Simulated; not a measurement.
# Changing the wafers processed

Model: speciation in dilute and buffered hydrofluoric acid, oxide etch rate and bath loading. Computed by a small Python program. Command: `OMP_NUM_THREADS=1 python calculate.py 3120217 3120218 out.jsonl hfetch sweep`. One thread of a shared host (Intel(R) Xeon(R) Processor @ 2.30GHz), about 0.01 s of CPU time with the checks.

Concentrations stand for activities, NH4+ and Cl- are spectators, and water ionisation is neglected. H, F and HF2 denote the ions H+, F- and HF2-. The base temperature is 298 K.

Inputs (values chosen for the exercise, of the order of those for thermal oxide at room temperature):

| quantity | value | unit |
|---|---|---|
| HF added | 0.041 | mol/L |
| NH4F added | 0 | mol/L |
| HCl added | 0 | mol/L |
| K1 = [H][F]/[HF] | 0.000668 | mol/L |
| K2 = [HF2]/([HF][F]) | 3.83 | L/mol |
| K3 = [H2F2]/[HF]^2 | 0 | L/mol |
| rate constant of neutral HF k_a | 8.9 | nm L/(min mol) |
| rate constant of HF2 k_b | 46 | nm L/(min mol) |
| activation energy | 0.38 | eV |
| temperature error | 1.7 | K |
| oxide removed per wafer | 9 | nm |
| wafer diameter | 20 | cm |
| bath volume | 5 | L |

Constants: k_B = 8.617333262e-05 eV/K.

Method:
- Fluoride balance: [HF] + [F] + 2 [HF2] + 2 [H2F2] = HF added + NH4F added. Acid balance: [H] + [HF] + [HF2] + 2 [H2F2] = HF added + HCl added. For a trial [H], [HF] = [H][F]/K1, and the fluoride balance is a quadratic in [F].
- The root is refined to 1e-13 in pH = -log10 [H].
- Rate = k_a ([HF] + 2 [H2F2]) + k_b [HF2], an empirical two-term form.
- Time = oxide/rate; a temperature error changes the rate by exp((E_a/k_B)(1/298 - 1/(298 + error))) - 1.
- Loading: SiO2 + 6 HF -> 2 H + SiF6(2-) + 2 H2O. With y mol/L of oxide dissolved, 6 y of fluoride is bound and 4 y of acid is used up: the balances use fluoride - 6 y and acid - 4 y. y = wafers x area x thickness x 0.03745 mol/cm^3/volume, one face of each wafer.

One run for each value:

| wafers processed | change of the rate (%) | pH after loading | oxide dissolved y (mmol/L) |
|---|---|---|---|
| 10 | -0.309 | 2.2856 | 0.0212 |
| 30 | -0.926 | 2.2833 | 0.0635 |
| 100 | -3.084 | 2.2752 | 0.2118 |
| 300 | -9.238 | 2.2513 | 0.6353 |
| 1000 | -30.719 | 2.1598 | 2.1177 |

Describe the trends.

Over the rows, change of the rate (%) falls from -0.309 to -30.7 (exponent d ln y / d ln x about 1.00 throughout); pH after loading falls from 2.29 to 2.16; oxide dissolved y (mmol/L) rises from 0.0212 to 2.12 (exponent d ln y / d ln x about 1.0 throughout).  Left out: 3000, 10000 (the load would use up most of the acid).
